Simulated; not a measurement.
Worked calculation: Hueckel theory of the pi electrons, for the molecule c1ccc[cH+]cc1 (SMILES; centres numbered as the heavy atoms are written). Computed by a small Python program that keeps every step. Settings: charge = 1. Command: `OMP_NUM_THREADS=1 python calculate.py 20690 20691 out.jsonl` (the two numbers bound the seeds that draw the settings). One thread of a shared host (Intel(R) Xeon(R) Processor @ 2.60GHz), about 0.01 s of CPU time with the checks.

## The Hueckel matrix

Centres:
```
centre  z_r, pi electrons of the neutral centre        h
1C                                            1  0.00000
2C                                            1  0.00000
3C                                            1  0.00000
4C                                            1  0.00000
5C                                            1  0.00000
6C                                            1  0.00000
7C                                            1  0.00000
```

Bonds:
```
i  j  k
1  2  1
2  3  1
3  4  1
4  5  1
5  6  1
6  7  1
7  1  1
```

H_rr = alpha + h_r beta, H_rs = k_rs beta for bonded centres.

Hueckel matrix in units of beta (H = alpha + beta A), lower triangle:
```
         1C       2C       3C       4C       5C       6C       7C
1C  0.00000
2C  1.00000  0.00000
3C  0.00000  1.00000  0.00000
4C  0.00000  0.00000  1.00000  0.00000
5C  0.00000  0.00000  0.00000  1.00000  0.00000
6C  0.00000  0.00000  0.00000  0.00000  1.00000  0.00000
7C  1.00000  0.00000  0.00000  0.00000  0.00000  1.00000  0.00000
```

## Orbitals

pi electrons, sum of z_r less the charge = 6

Diagonalise; E = alpha + x beta with beta < 0, so the largest x are filled first; degenerate levels share their electrons. P = sum n_i c_ri c_si; each orbital has its largest coefficient positive (the first on a tie).

x values: 2.00000  1.24698  1.24698  -0.44504  -0.44504  -1.80194  -1.80194

occupations: 2.00000  2.00000  2.00000  0.00000  0.00000  0.00000  0.00000

coefficients:
```
        MO1       MO2       MO3       MO4       MO5       MO6       MO7
1C  0.37796  -0.01010   0.53443   0.52898  -0.07676   0.00000   0.53452
2C  0.37796  -0.42413   0.32531  -0.04287   0.53280   0.23192  -0.48159
3C  0.37796  -0.51878  -0.12877  -0.50990  -0.16036  -0.41791   0.33327
4C  0.37796  -0.22278  -0.48589   0.26980  -0.46143   0.52112  -0.11894
5C  0.37796   0.24098  -0.47712   0.38983   0.36572  -0.52112  -0.11894
6C  0.37796   0.52328  -0.10907  -0.44329   0.29868   0.41791   0.33327
7C  0.37796   0.41153   0.34111  -0.19255  -0.49864  -0.23192  -0.48159
```

charge and bond-order matrix P, lower triangle:
```
          1C        2C        3C        4C       5C       6C       7C
1C   0.85714
2C   0.64199   0.85714
3C   0.15856   0.64199   0.85714
4C  -0.22913   0.15856   0.64199   0.85714
5C  -0.22913  -0.22913   0.15856   0.64199  0.85714
6C   0.15856  -0.22913  -0.22913   0.15856  0.64199  0.85714
7C   0.64199   0.15856  -0.22913  -0.22913  0.15856  0.64199  0.85714
```

Within a degenerate level the vectors are fixed only up to a rotation; this is one choice.

## Energy, charges, bond orders

E = sum n x; q_r = z_r - P_rr; bond order p = P_rs; free valence = sqrt(3) - sum of p over the bonds of the atom.

pi energy = 6 alpha + this times beta = 8.98792

pi charges: 1C 0.14286, 2C 0.14286, 3C 0.14286, 4C 0.14286, 5C 0.14286, 6C 0.14286, 7C 0.14286

Bond orders and lengths from R = 1.517 - 0.180 p (angstrom, C-C alone):
```
bond        p        R
1-2   0.64199  1.40144
2-3   0.64199  1.40144
3-4   0.64199  1.40144
4-5   0.64199  1.40144
5-6   0.64199  1.40144
6-7   0.64199  1.40144
7-1   0.64199  1.40144
```

free valence of the carbons: 1C 0.44806, 2C 0.44806, 3C 0.44806, 4C 0.44806, 5C 0.44806, 6C 0.44806, 7C 0.44806

gap between the highest filled and the next level = 1.69202 |beta|
